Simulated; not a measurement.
# From contact resistivity rho_c back to donor density N

Model: Schottky barrier with interface states (Cowley-Sze model), image lowering and contact resistance. Computed by a small Python program. Command: `OMP_NUM_THREADS=1 python calculate.py 3024672 3024673 out.jsonl pinning inv`. One thread of a shared host (Intel(R) Xeon(R) Processor @ 2.30GHz), about 0.01 s of CPU time with the checks.

An n-type semiconductor under a metal. The barrier lies between the Schottky-Mott limit phi_M - chi and the Bardeen limit E_g - E_n, E_n being the neutrality level of the interface states; the space-charge term of the full Cowley-Sze expression is left out.

Inputs (values chosen for the exercise, with gap, mass and screening modelled on 4H-SiC): gap E_g = 3.27 eV; electron affinity chi = 3.84 eV; metal work function phi_M = 5.3 eV; neutrality level E_n above the valence band = 1.75 eV; optical dielectric constant eps_opt = 6.54; dielectric constant eps_s = 9.4; electron mass m_e = 0.385 m_0; valleys M_c = 3; temperature T = 300 K.

Pinning factor from: Moench relation.

Constants: k_B = 8.617333262e-05 eV/K; hbar = 1.054571817e-34 J s; m_0 = 9.1093837015e-31 kg; eps_0 = 8.8541878128e-12 F/m; e = 1.602176634e-19 C; k_B = 1.380649e-23 J/K; h = 6.62607015e-34 J s.

Method:
- S = 1/(1 + 0.1 (eps_opt - 1)^2), an empirical relation for metal-induced gap states.
- phi_B = S (phi_M - chi) + (1 - S)(E_g - E_n); the hole barrier is E_g - phi_B.
- A* = 4 pi e m_e M_c k_B^2/h^3 (a simple valley count); J_s = A* T^2 exp(-phi/k_B T).
- E_00 = (e hbar/2) sqrt(N/(m_e eps_s eps_0)), E_0 = E_00 coth(E_00/k_B T); scaling form of the contact resistivity rho_c = (k_B/(e A* T)) exp(phi_B/E_0), which is the thermionic result when E_00 << k_B T and keeps only the leading exponential of tunnelling when E_00 >> k_B T; image lowering is left out of it.

Problem. A run gave the result below. Find the donor density N, known to lie between 1.9e+17 and 4.9e+17 cm^-3.

contact resistivity rho_c = 2.03005e+16 ohm cm^2

Solution.

Each step takes the trial c = (a f_b - b f_a)/(f_b - f_a), f being the result less the target and a, b, c the logarithms of the listed values; c replaces end b, the old b replaces a if the sign of f changed, and otherwise f_a is halved.

Scan of the range:
```
donor density N (cm^-3)  contact resistivity rho_c (ohm cm^2)
1.90e+17                                          2.38357e+16
2.22e+17                                          2.18611e+16
2.61e+17                                          1.96827e+16
3.05e+17                                          1.74941e+16
3.57e+17                                          1.52305e+16
4.18e+17                                          1.29589e+16
4.90e+17                                          1.07246e+16
```

False position (Illinois rule, in the logarithm of the input) inside the bracket:
```
step        end a        end b        trial  contact resistivity rho_c (ohm cm^2)
1     2.22000e+17  2.61000e+17  2.49291e+17                           2.03119e+16
2     2.61000e+17  2.49291e+17  2.49499e+17                           2.03006e+16
3     2.61000e+17  2.49499e+17  2.49501e+17                           2.03004e+16
4     2.49499e+17  2.49501e+17  2.49500e+17                           2.03005e+16
```

Contact resistivity rho_c falls at every point of a 13-point scan of the range (every second point is shown), so one value fits; it is bracketed by 2.22e17 and 2.61e17. Answer: donor density N = 2.495e17 cm^-3.
